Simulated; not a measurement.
Scattering rates of a carrier in a spherical band by Fermi's golden rule: one step, computed by a small program.

For isotropic or elastic processes the rate listed is the momentum relaxation rate; for polar optical scattering the out-scattering rate W and the momentum rate W (1 - (k'/k) <cos>) differ. Transfer to upper valleys is left out, so total rates above their minima (about 0.3 eV in GaAs) are too low.

Question. Acoustic phonons. Kane band: hbar^2 k^2/(2 m) = E (1 + alpha E), speed v = hbar k/(m (1 + 2 alpha E)), states per spin, volume and energy g(E) = m k (1 + 2 alpha E)/(2 pi^2 hbar^2); overlap factors are set to 1. Masses are multiplied by m_0 and all formulas are in SI units. Acoustic deformation potential (elastic, equipartition, absorption and emission together): 1/tau = 2 pi k_B T D_A^2 g(E)/(hbar rho v_l^2).

Inputs (values chosen for the exercise, modelled on InP):
```
quantity                             value    unit
effective mass m                    0.0765     m_0
non-parabolicity alpha                 0.8    1/eV
density rho                           4810  kg/m^3
sound velocity v_l                    5000     m/s
acoustic deformation potential D_A       7      eV
temperature T                          150       K
carrier energy E                        19     meV
```

Crystal: polar. Band: Kane. Impurity formula: Brooks-Herring. Further scattering: neutral impurities.

Constants: k_B = 1.380649e-23 J/K; e = 1.602176634e-19 C; hbar = 1.054571817e-34 J s; m_0 = 9.1093837015e-31 kg.

Give: acoustic rate.

Answer.

acoustic rate = 8.3082e+10 1/s
